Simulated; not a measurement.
Gas equilibrium in the Si-H-Cl system over solid silicon: deposition, etching and selectivity. From one set of inputs to another, one input at a time. Computed by a small Python program. Command: `OMP_NUM_THREADS=1 python calculate.py 3017729 3017730 out.jsonl sicl ladder`. One thread of a shared host (Intel(R) Xeon(R) Processor @ 2.30GHz), about 0.5 s of CPU time with the checks.

Ideal gas over pure silicon; species H2, HCl, SiCl4, SiHCl3, SiH2Cl2, SiCl2; Cl2 and SiH4 are negligible. Pressures in bar.

The inputs printed are set A. Inputs not listed in the table keep their values of set A, so the rows need not describe a real material.

Inputs (values chosen for the exercise, modelled on the Si-H-Cl system):

| quantity | value | unit |
|---|---|---|
| temperature T | 1380 | K |
| pressure p | 1 | bar |
| source per H2 in the feed y_s | 0.0096 | - |
| HCl per H2 in the feed y_h | 0.0083 | - |
| start: log10 p(HCl)/bar | -1.5 | - |
| largest number of steps | 60 | - |

Silicon source: SiH2Cl2.

dH of formation from Si, H2, Cl2 (kJ/mol): HCl -94.75, SiCl4 -656.8, SiHCl3 -499.7, SiH2Cl2 -325.8, SiCl2 -170.8

dS of formation (J/(mol K)): HCl 6.05, SiCl4 -127, SiHCl3 -106, SiH2Cl2 -90.7, SiCl2 35.6

Constants: R = 8.314462618 J/(mol K).

Method:
- Per H2: Cl = 2 y_s + y_h, H = 2 + 2 y_s + y_h, Si = y_s. Cl/H is conserved; Si/Cl is not.
- K_i = exp[-(dH_i - T dS_i)/(R T)]. Eliminating Cl2 with HCl, a species SiH_a Cl_c has p = K_i K_HCl^(-c) p(HCl)^c p(H2)^((a - c)/2) =: Q_i p(HCl)^c p(H2)^((a - c)/2).
- Two unknowns: for a trial p(HCl), p(H2) follows from the sum of pressures = p; the residual is r = log10[(sum c p)/(2 p(H2) + sum a p)] - log10(Cl/H), the sums running over all species with c chlorine and a hydrogen atoms, HCl included.
- Newton steps in log10 p(HCl) with a backward difference of 1e-6; where no p(H2) fits (a dash) the trial is lowered by 0.5 and later steps stay below it, by halving; the larger root for p(H2) is taken; stop at |r| < 1e-10.
- (Si/Cl) in equilibrium = sum of silicon species/(sum c p). Yield = 1 - (Si/Cl)eq/(Si/Cl)feed: positive for deposition, negative for etching. The feed is at the boundary when y_s/(Cl per H2) equals the equilibrium ratio.

Each row keeps all changes above it:

| input moved | from | to | Si/Cl in equilibrium | share of chlorine as HCl | equilibrium yield |
|---|---|---|---|---|---|
| set A | - | - | 0.08908 | 0.7976 | 0.7448 |
| HCl per H2 in the feed y_h | 0.0083 | 0 | 0.06666 | 0.8531 | 0.8667 |
| source per H2 in the feed y_s | 0.0096 | 0.0012 | 0.00932 | 0.9811 | 0.9814 |
| temperature T (K) | 1380 | 1060 | 0.07933 | 0.7953 | 0.8413 |

Which inputs carry the difference?

Si/Cl in equilibrium goes from 0.0891 to 0.0793, a factor 0.890 in all. The largest single move comes from temperature T (a factor 8.51), but it runs against the net change; the largest move in the direction of the net change is source per H2 in the feed y_s (a factor 0.140). Share of chlorine as HCl goes from 0.798 to 0.795, a factor 0.99714 in all. The largest single move comes from temperature T (a factor 0.811), and source per H2 in the feed y_s works against it (a factor 1.15). Equilibrium yield goes from 0.745 to 0.841, a factor 1.13 in all. The largest single move comes from temperature T (a factor 0.857), but it runs against the net change; the largest move in the direction of the net change is HCl per H2 in the feed y_h (a factor 1.16). The single moves hold for this order of the switches; the total does not depend on the order.

Caution (rows temperature T): at this temperature surface kinetics limit the rate, and the equilibrium yield only bounds the size of the real one.

Extremes, crossings and ranges named in words are read from the listed rows.
